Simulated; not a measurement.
Inside a calculation. Model: p-channel MOS with a buried SiGe layer: buried and surface channels.

Numbers from a small program (`OMP_NUM_THREADS=1 python calculate.py 2042196 2042197 out.jsonl`; about 0.02 s on one thread of a shared Intel Xeon 2.30GHz). Printed values are rounded.

Gate, insulator, undoped silicon cap (tc), undoped SiGe layer (tw), n-type body with full ionisation. One permittivity for all semiconductor layers. u is the upward band bending at the top of the SiGe layer, where the buried holes p2 sit as a sheet; the surface holes p1 sit at the insulator. Each sheet is one two-dimensional band: p = D Vt ln(1 + exp(eta)), D = m m0 q/(pi hbar^2). E0 = Eg - Vt ln(Nc/Nd) is the height of the Fermi level above the valence edge in the neutral body. Cox = eps0 eox/tox.

Inputs (values chosen for the exercise); band and dielectric values close to those of silicon:
```
symbol,value,unit,meaning
T,300,K,temperature
Eg,1.14,eV,band gap
eps_r,11.8,,relative permittivity
Nc,2.8e19,cm^-3,conduction-band density of states at T
eox,9.09,,relative permittivity of the gate insulator (close to aluminium oxide)
tox,8.6,nm,insulator thickness
Nd,5e16,cm^-3,donor density of the body below the channel
Vfb,0.14,V,flat-band voltage
x,0.45,,germanium fraction of the buried layer
kv,0.8,eV,valence-band offset per unit of x
tc,0.9,nm,silicon cap thickness
tw,9.8,nm,thickness of the SiGe layer
m1,0.48,m0,density-of-states mass of holes at the surface
m2,0.38,m0,density-of-states mass of holes in the SiGe
u1,75,cm^2/(V s),hole mobility at the surface
u2,360,cm^2/(V s),hole mobility in the SiGe
Eq,0.05,eV,"quantisation energy, taken equal in both channels"
Vg,-1.14,V,gate voltage
```

Constants: q = 1.602176634e-19 C, kB = 1.380649e-23 J/K, hbar = 1.054571817e-34 J s, m0 = 9.1093837015e-31 kg, Vt = kB T/q, eps0 = 8.8541878128e-14 F/cm where lengths are in cm. Results are converted to the units shown.

Range of the model: Fixed quantisation energies and sheet charges are rough: real levels rise with the field, and thin caps let the two channels merge.

## Starting value

u = 0.72 V.

u at the start = 0.72 V

## Iteration 1: new u

Depletion below the SiGe: u - Vt = q Nd W^2/(2 eps0 eps_r) + q Nd W tw/(eps0 eps_r); N_dep = Nd W; eta2 = (u + kv x - Eq - E0)/Vt; us = u + q (N_dep + p2) tc/(eps0 eps_r); eta1 = (us - Eq - E0)/Vt; Vg = Vfb - us - q (N_dep + p1 + p2)/Cox. Newton step u(new) = u - (Vg(u) - Vg)/s, s = dVg/du by central differences over 1e-6 V.

W = 125.116 nm
N_dep = 6.25582e11 cm^-2
p2 = 8.99305e12 cm^-2
us = 0.852750 V
p1 = 6.26633e9 cm^-2
Vg(u) = -2.36051 V
s = -27.2963
u after iteration 1 = 0.675287 V

## Iteration 2: new u

As before.

W = 120.723 nm
N_dep = 6.03613e11 cm^-2
p2 = 3.60918e12 cm^-2
us = 0.733429 V
p1 = 6.20533e7 cm^-2
Vg(u) = -1.31466 V
s = -18.2729
u after iteration 2 = 0.665729 V

## Course of the iteration

Stop when the step is below 1e-10 V, or after 40 iterations.

Course of the iteration:
```
iteration	u before the step (V)	step (V)
1	0.72	-0.0447
2	0.675287	-9.56e-3
3	0.665729	-8.21e-4
4	0.664908	-6.23e-6
5	0.664901	-3.59e-10
6	0.664901	0
```

Converged in 6 iterations.

## Hole sheets and mean mobility

converged u = 0.664901 V

Depletion below the SiGe: u - Vt = q Nd W^2/(2 eps0 eps_r) + q Nd W tw/(eps0 eps_r); N_dep = Nd W; eta2 = (u + kv x - Eq - E0)/Vt; us = u + q (N_dep + p2) tc/(eps0 eps_r); eta1 = (us - Eq - E0)/Vt; Vg = Vfb - us - q (N_dep + p1 + p2)/Cox. Share p2/(p1 + p2); mean mobility (u1 p1 + u2 p2)/(p1 + p2); field in the cap q (N_dep + p2)/(eps0 eps_r).

p2 = 2.72646e12 cm^-2
p1 = 2.58482e7 cm^-2
share in the SiGe = 99.9991 %
mean mobility = 359.997 cm^2/(V s)
field in the cap = 0.509863 MV/cm
drop across the cap = 0.0458877 V

The drop across the cap is 0.127 of the offset kv x = 0.360 eV, so the surface is the shallower well for holes.
